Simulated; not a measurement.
Sublimation growth of silicon carbide: vapour species, transport through an inert gas, growth rate and heat balance: one step, computed by a small program.

One-dimensional transport from source to seed; both surfaces are in equilibrium with SiC and carbon. Silicon is in excess in the vapour, so the carbon flux sets the growth. Molar volume of SiC 12.47 cm^3/mol; masses 28.09, 68.18 and 52.11 g/mol for Si, Si2C and SiC2.

Problem. Vapour at seed and source. log10(p_i/Pa) = A_i - B_i/T. Si/C = (p_Si + 2 p_Si2C + p_SiC2)/(p_Si2C + 2 p_SiC2); the carbon carried is p_Si2C + 2 p_SiC2.

Inputs (values chosen for the exercise, of the order of those over SiC in contact with graphite):
```
quantity                      value  unit
A(Si)                         12.82     -
B(Si)                         27540     K
A(Si2C)                       14.94     -
B(Si2C)                       34140     K
A(SiC2)                       15.16     -
B(SiC2)                       34110     K
seed temperature T             2430     K
source less seed temperature     75     K
```

Give: pressures at the seed; pressures at the source; Si/C in the vapour at the seed; total at the source; ratio of carbon carried, source over seed.

Solution.

pressures at the seed (Pa): Si 30.667, Si2C 7.774, SiC2 13.273

pressures at the source (Pa): Si 66.987, Si2C 20.477, SiC2 34.933

Si/C in the vapour at the seed = 1.7333

total at the source = 122.40 Pa

ratio of carbon carried, source over seed = 2.6324

Si is the main species at the seed.
